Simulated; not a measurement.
Changing the anneal (peak) temperature T: transient enhanced diffusion after implantation: plus-n interstitials, dissolving clusters and loss to the surface. Computed by a small Python program. Command: `OMP_NUM_THREADS=1 python calculate.py 3030252 3030253 out.jsonl ted sweep`. One thread of a shared host (Intel(R) Xeon(R) Processor @ 2.30GHz), about 0.01 s of CPU time with the checks.

The implant leaves n Q interstitials in clusters at depth R_p. While clusters last they hold the free interstitials at a supersaturation S = C_I/C_I*; interstitials drain to the surface, and the part f_I of the dopant diffusion that uses interstitials speeds up in proportion to S.

Inputs (values chosen for the exercise, modelled on phosphorus in silicon):
```
quantity,value,unit
dopant prefactor D0,5.38,cm^2/s
dopant activation energy E,3.66,eV
interstitial share f_I of the diffusion,1,-
prefactor of D_I C_I*,1.9e+26,1/(cm s)
activation energy of D_I C_I*,4.97,eV
prefactor S0 of the supersaturation,4.1e-05,-
energy E_S of the supersaturation,1.57,eV
implant dose Q,2.8e+14,1/cm^2
interstitials kept per ion n,1.5,-
depth of the damage R_p,130,nm
surface recombination length L_s,2.1,nm
starting width of the dopant profile sigma_0,23,nm
hold time t,18,s
```

Anneal: isothermal.

Constants: k_B = 8.617333262e-05 eV/K.

Method:
- D* = D0 exp(-E/(k_B T)); D_I C_I* = P0 exp(-E_I/(k_B T)); S = 1 + S0 exp(E_S/(k_B T)); flux to the surface J = D_I C_I* (S - 1)/(R_p + L_s); D/D* = f_I S + (1 - f_I)/S, taking vacancies as depleted to 1/S. 1 nm = 1e-7 cm.
- Temperatures in kelvin are T(C) + 273.15.
- Isothermal: T is constant for the time t. Integrate dN/dt = -J while N > 0 from N = n Q, and d(Dt)/dt = D* (D/D*) while N > 0, D* afterwards; sigma^2 = sigma_0^2 + 2 (Dt).

One run for each value:
```
anneal (peak) temperature T (C),budget (Dt) with the transient (cm^2),budget without it (cm^2),final width sigma (nm),share of interstitials left
700,5.9589e-14,1.0753e-17,23.258,0.99994
750,2.0148e-13,9.0744e-17,23.860,0.99955
800,6.0832e-13,6.2775e-16,25.508,0.99727
850,1.6656e-12,3.6557e-15,29.362,0.98600
900,4.1902e-12,1.8320e-14,36.973,0.93741
950,9.7935e-12,8.0474e-14,49.877,0.75252
1000,2.1476e-11,3.1471e-13,69.457,0.12154
1050,1.6452e-11,1.1102e-12,61.801,0.00000
1100,1.3670e-11,3.5728e-12,57.122,0.00000
```

Over the rows, budget (Dt) with the transient (cm^2) goes from 5.96e-14 through a maximum among these rows, 2.15e-11 at 1000, to 1.37e-11; budget without it (cm^2) rises from 1.08e-17 to 3.57e-12; final width sigma (nm) goes from 23.3 through a maximum among these rows, 69.5 at 1000, to 57.1. The ratio of the budgets falls from 5540 to 3.83. The budget passes a maximum: below it the clusters outlast the anneal, above it they are gone sooner and at a higher T, where each interstitial moves the dopant less (E is below E_I); at the highest T the equilibrium part takes over and the budget can rise again.

Caution (all rows): at doses this high heavy ions amorphise the silicon, boron forms immobile clusters with interstitials, and loops may form; each changes the number of interstitials released. Caution (all rows): a constant S is a simplification: real clusters ripen, so S falls during the anneal; extrinsic diffusion, dopant clustering and the effect of the surface on the dopant profile are ignored.

Extremes, crossings and ranges named in words are read from the listed rows.
